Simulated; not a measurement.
# From gap narrowing back to dielectric constant eps

Model: heavy doping: band filling, gap narrowing, band tails and the effective intrinsic density. Computed by a small Python program. Command: `OMP_NUM_THREADS=1 python calculate.py 3002219 3002220 out.jsonl gapnarrow inv`. One thread of a shared host (Intel(R) Xeon(R) Processor @ 2.30GHz), about 0.07 s of CPU time with the checks.

An n-type crystal above its Mott density, with all dopants ionised: n = N_D - N_A, ionised centres N_I = N_D + N_A. Valleys are taken as spherical with mass m_e.

Inputs (values chosen for the exercise, modelled on GaN):
```
quantity                      value   unit
gap E_g                        3.45     eV
electron mass m_e             0.193    m_0
valleys M_c                       1      -
donor density N_D           7.6e+18  cm^-3
compensation ratio N_A/N_D      0.1      -
temperature T                   300      K
```

Conduction band: non-parabolic (Kane).

Constants: a_0 = 0.529177210903 angstrom; Ry = 13.605693123 eV; k_B = 8.617333262e-05 eV/K; hbar^2/(2 m_0) = 3.80998212 eV angstrom^2; e = 1.602176634e-19 C; eps_0 = 8.8541878128e-12 F/m; e^2/(4 pi eps_0) = 14.39964548 eV angstrom.

Method:
- n = N_D (1 - ratio); Ry* = Ry m_e/eps^2, a* = a_0 eps/m_e; r_s = (3/(4 pi n))^(1/3)/a*; k_F = (3 pi^2 n/M_c)^(1/3); Mott density (0.26/a*)^3.
- n = M_c (1/(2 pi^2)) (m_e/(hbar^2/2m_0))^(3/2) int sqrt(E (1 + aE)) (1 + 2 aE) f dE with a = (1 - m_e)^2/E_g, f = 1/(1 + exp((E - E_F)/k_B T)); trapezoid rule in t = sqrt(E/k_B T), step 0.02 up to 12; E_F by bisection from the band edge.
- At T = 0, E_F (1 + a E_F) = (hbar^2/2m_0) k_F^2/m_e; dn/dE_F uses f (1 - f)/k_B T in place of f.
- Screening: q^2 = (e/(eps eps_0)) dn/dE_F. Exchange lowers the conduction band by (1/pi) k_F e^2/(4 pi eps_0 eps) (T = 0 Hartree-Fock at k_F, taken as a rigid shift). Screening raises the valence band by (q/2) e^2/(4 pi eps_0 eps) (static Coulomb hole). The narrowing is the sum; electron correlation and carrier-ion shifts are left out. Root-mean-square potential of randomly placed ions: V_rms = (e^2/(4 pi eps_0 eps)) sqrt(2 pi N_I/q).

Problem. A run gave the result below. Find the dielectric constant eps, known to lie between 5.9 and 18.

gap narrowing = 59.29012 meV

Solution.

Each step takes the trial c = (a f_b - b f_a)/(f_b - f_a), f being the result less the target and a, b, c the logarithms of the listed values; c replaces end b, the old b replaces a if the sign of f changed, and otherwise f_a is halved.

Scan of the range:
```
dielectric constant eps  gap narrowing (meV)
5.90                                 123.295
7.11                                  96.572
8.56                                  75.892
10.30                                 59.807
12.40                                 47.200
14.90                                 37.419
18.00                                 29.530
```

False position (Illinois rule, in the logarithm of the input) inside the bracket:
```
step    end a    end b    trial  gap narrowing (meV)
1     10.3000  12.4000  10.3786              59.2269
2     10.3000  10.3786  10.3631              59.3405
3     10.3786  10.3631  10.3700              59.2901
4     10.3631  10.3700  10.3700              59.2901
```

gap narrowing falls at every point of a 13-point scan of the range (every second point is shown), so one value fits; it is bracketed by 10.3 and 12.4. Answer: dielectric constant eps = 10.37.
